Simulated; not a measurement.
# Diffusion-limited precipitation (Ham) of oxygen in silicon, with curvature and internal gettering, step by step

A worked calculation. Computed by a small Python program that keeps every step. Command: `OMP_NUM_THREADS=1 python calculate.py 3004293 3004294 out.jsonl oxyprecip walk`. One thread of a shared host (Intel(R) Xeon(R) Processor @ 2.30GHz), about 0.02 s of CPU time with the checks. Intermediate numbers are printed to about 6 digits and carried at full precision; extremes and crossings named in words are read from the listed rows.

N equal spheres grow from a supersaturated solution; each draws the steady flux of an isolated sphere, and the matrix concentration C falls as they grow.

Inputs (values chosen for the exercise, modelled on interstitial oxygen and iron in Czochralski silicon):

| quantity | value | unit |
|---|---|---|
| oxygen concentration C0 | 1e+18 | 1/cm^3 |
| solubility prefactor | 7.6e+22 | 1/cm^3 |
| solubility energy | 1.51 | eV |
| diffusion prefactor | 0.11 | cm^2/s |
| diffusion energy | 2.53 | eV |
| oxygen density in the precipitate C_p | 4.6e+22 | 1/cm^3 |
| interface energy gamma | 0.52 | J/m^2 |
| precipitate density N | 4.7e+09 | 1/cm^3 |
| starting radius r0 | 2 | nm |
| temperature T | 875 | C |
| time t | 0.59 | h |
| metal diffusion prefactor | 0.001 | cm^2/s |
| metal diffusion energy | 0.679 | eV |
| gettering temperature T_g | 300 | C |

Constants: k_B = 8.617333262e-05 eV/K; k_B = 1.380649e-23 J/K.

## Solubility, diffusivity and critical radius

C* and D are prefactor x exp(-energy/(k_B T)); S = C0/C*; capillary length l = 2 gamma/(C_p k_B T); critical radius r_c = l/ln S (strain ignored). Temperatures in kelvin are T(C) + 273.15.

solubility C* = 1.78938e+16 1/cm^3

diffusivity D = 8.63009e-13 cm^2/s

supersaturation S = 55.8852

capillary length l = 1.42624 nm

critical radius r_c = 0.354496 nm

r0 is 5.64 times r_c, so the particles grow.

## Ham scales

Final radius without curvature: r_f = (r0^3 + 3 (C0 - C*)/(4 pi N C_p))^(1/3); time constant tau = 1/(4 pi N D r_f). Early law: r^2 = r0^2 + 2 D t (C0 - C*)/C_p.

final radius r_f = 102.740 nm

time constant tau = 530.439 h

radius from the early law = 3.43905 nm

## Growth for the time t

dr/dt = D (C - C* exp(l/r))/(C_p r), C = C0 - (4 pi/3) N C_p (r^3 - r0^3), integrated adaptively (tolerance 1e-10); oxygen precipitated = C0 - C, its share of the excess = (C0 - C)/(C0 - C*).

radius r = 3.42454 nm

oxygen precipitated = 2.91256e+13 1/cm^3

share of the excess precipitated = 2.96563e-05

t/tau = 0.00111: depletion is not yet felt.

## Full kinetics against the limiting laws

Share precipitated = (4 pi/3) N C_p (r^3 - r0^3)/(C0 - C*). Early law as above; Avrami form 1 - exp(-(2t/(3 tau))^(3/2)), which has the early slope for r0 = 0; late law 1 - share proportional to exp(-t/tau). Early-law shares above 1 are formal, as that law ignores depletion.

Course of precipitation:

| t/tau | t (h) | r (nm) | share, full | share, early law | share, Avrami |
|---|---|---|---|---|---|
| 0.03 | 15.91 | 14.633 | 2.88175e-03 | 2.90181e-03 | 2.82443e-03 |
| 0.10 | 53.04 | 26.485 | 1.71234e-02 | 1.73528e-02 | 1.70660e-02 |
| 0.20 | 106.09 | 37.180 | 4.73874e-02 | 4.88866e-02 | 4.75203e-02 |
| 0.40 | 212.18 | 51.656 | 1.27093e-01 | 1.37992e-01 | 1.28645e-01 |
| 0.70 | 371.31 | 66.070 | 2.65947e-01 | 3.19174e-01 | 2.72975e-01 |
| 1.00 | 530.44 | 75.940 | 4.03828e-01 | 5.44786e-01 | 4.19770e-01 |
| 1.50 | 795.66 | 86.626 | 5.99413e-01 | 1.00056e+00 | 6.32121e-01 |
| 2.00 | 1060.88 | 92.991 | 7.41485e-01 | 1.54024e+00 | 7.85533e-01 |
| 3.00 | 1591.32 | 99.152 | 8.98856e-01 | 2.82921e+00 | 9.40894e-01 |
| 4.00 | 2121.75 | 101.415 | 9.61797e-01 | 4.35555e+00 | 9.87153e-01 |

The share grows as t^1.47 between the second and third rows (3/2 for negligible r0). The early law is within 10 % in 4 of the 10 rows. Between the last rows 1 - share decays at a rate 0.97/tau (1/tau in the late limit without curvature). The Avrami form gives 0.632 against 0.599 at 1.5 tau and 0.987 against 0.962 at 4 tau; its exponent keeps growing as t^(3/2), and it leaves out the curvature that keeps some oxygen in solution.

## Gettering of a fast metal

The precipitates act as perfect sinks: tau_g = 1/(4 pi N r D_m) with r after the time t, D_m = prefactor x exp(-energy/(k_B T_g)); mean spacing N^(-1/3).

metal diffusivity D_m = 1.07021e-09 cm^2/s

gettering time tau_g = 46197.7 s

mean spacing = 5.96990 um

Caution: one size class, no nucleation, no strain and no self-interstitials: real distributions coarsen, and the sinks work only while the metal is supersaturated.

Checks made by the program: integration without curvature against Ham's closed form (relative difference 2e-10).
